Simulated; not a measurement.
Worked calculation: sheet resistance and Hall data of a diffused or implanted layer. Computed by a small Python program that keeps every step. Command: `OMP_NUM_THREADS=1 python calculate.py 3017905 3017906 out.jsonl layer walk`. One thread of a shared host (Intel(R) Xeon(R) Processor @ 2.30GHz), about 0.01 s of CPU time with the checks. Intermediate numbers are printed to about 5 digits and carried at full precision; extremes and crossings named in words are read from the listed rows.

Carriers are taken equal to the net active doping down to the junction (full ionisation, which deep dopants in wide-gap hosts do not reach; no spill-over, no depletion), and the Hall factor is 1.

Inputs (values chosen for the exercise, modelled on silicon in GaN): mu_min = 54.7 cm^2/(V s); mu_max = 1020 cm^2/(V s); N_ref = 1.8e+17 1/cm^3; exponent alpha = 0.98; peak concentration N_0 = 3.1e+18 1/cm^3; length scale l = 9.5 nm; background doping N_B (opposite type) = 1.2e+14 1/cm^3; probe current I = 0.5 mA; magnetic field B = 0.5 T.

Profile: complementary error function. Activation: complete.

Constants: e = 1.602176634e-19 C.

## Dose and junction depth

N(x) = N_0 erfc(x/l), dose N_0 l/sqrt(pi), junction x_j = l erfc^-1(N_B/N_0).

dose = 1.6615e+12 1/cm^2

junction depth x_j = 27.643 nm

Caution: the layer is not thick against surface and junction depletion widths, which remove carriers that this model counts.

## Profile

Mobility mu = mu_min + (mu_max - mu_min)/(1 + (N_t/N_ref)^alpha), N_t = active doping + N_B; carriers n = active doping - N_B, all dopants active. sigma = e n mu.

Depth, doping, carriers, mobility and conductivity at 2, 10, 20, 35, 50, 65, 80, 90 and 98 % of the layer:
```
x (nm)  N (1/cm^3)  n (1/cm^3)  mu (cm^2/(V s))  sigma (S/cm)
0.553   2.8967e+18  2.8965e+18            114.2    5.2998e+01
2.764   2.1102e+18  2.1101e+18            134.1    4.5328e+01
5.529   1.2726e+18  1.2724e+18            178.5    3.6384e+01
9.675   4.6435e+17  4.6423e+17            328.0    2.4397e+01
13.821  1.2287e+17  1.2275e+17            626.4    1.2319e+01
17.968  2.3181e+16  2.3061e+16            905.3    3.3449e+00
22.114  3.0834e+15  2.9634e+15           1001.7    4.7561e-01
24.879  6.5908e+14  5.3908e+14           1015.4    8.7698e-02
27.090  1.7090e+14  5.0898e+13           1018.2    8.3034e-03
```

The mobility varies by a factor 8.9 across these points and the conductivity by 6380.

## Sheet values

Integrals from x_0 (0 unless stated) to x_j by the midpoint rule on 400 even intervals: 1/R_s = e int n mu dx; sheet density n_s = int n dx; Hall sheet density (int n mu dx)^2/int n mu^2 dx; Hall mobility int n mu^2 dx/int n mu dx. Mean conductivity 1/(R_s x_j); mean mobility 1/(e n_s R_s).

sheet resistance R_s = 20388 ohm

sheet density n_s = 1.6612e+12 1/cm^2

mean mobility = 184.28 cm^2/(V s)

Hall sheet density = 1.1766e+12 1/cm^2

Hall mobility = 260.18 cm^2/(V s)

mean conductivity 1/(R_s x_j) = 17.743 S/cm

Carriers amount to 100.0 % of the dose. A Hall measurement weights the mobile tail and reports 70.8 % of n_s.

## What the probes read

Collinear four-point probe on a large thin layer: V = I R_s ln(2)/pi. Van der Pauw on a symmetric sample: R = R_s ln(2)/pi as well. Hall voltage V_H = I B/(e x Hall sheet density); tangent of the Hall angle V_H/(I R_s).

four-point voltage = 2249.2 mV

Hall voltage = 132.62 mV

tangent of the Hall angle = 0.013009

Caution: the four-point voltage exceeds 1 V, where heating and junction leakage disturb the reading; a real measurement would use a smaller current.

## Shortcuts against the integral

Shortcuts: R_s = 1/(e Q mu) with the dose Q and the mobility at the (active) peak concentration; 1/(e n_s mu) with mu at N_t = n_s/x_j + N_B; 1/(e Q mu_max).

Sheet resistances:
```
method                                   R_s (ohm)  deviation (%)
integral                                     20388          0.000
dose, mobility at the peak                   33966         66.595
n_s, mobility at the mean concentration      13356        -34.491
dose, mu_max                                  3683        -81.937
```

The closest shortcut is «n_s, mobility at the mean concentration» (-34.5 %). The peak mobility is the lowest in the layer, so with full activation it overestimates R_s.

## Stripping the layer step by step

After removing a depth d the integrals start at d. Differences between neighbouring rows give the local conductivity -d(1/R_s)/dx at the middle of the slice (the last slice uses one more step, not listed).

Differential sheet resistance:
```
removed d (nm)   R_s (ohm)  slice conductivity (S/cm)  sigma at mid-slice (S/cm)
0.0             2.0388e+04                     50.046                     50.036
2.8             2.8543e+04                     40.604                     40.562
5.6             4.2256e+04                     32.034                     32.007
8.4             6.8046e+04                     24.027                     24.041
11.2            1.2550e+05                     15.881                     15.869
14.0            2.8395e+05                      8.270                      8.153
16.8            8.2911e+05                      3.173                      3.047
19.6            3.1491e+06                      0.912                      0.851
```

R_s doubles after removing between 2.80 and 5.60 nm of a layer 27.6 nm deep, so half the current flows above that depth. Where sigma exceeds a tenth of its largest listed value, the slice values agree with it within 2 %.

Checks made by the program: conductance integral against adaptive quadrature (relative difference 1e-06).
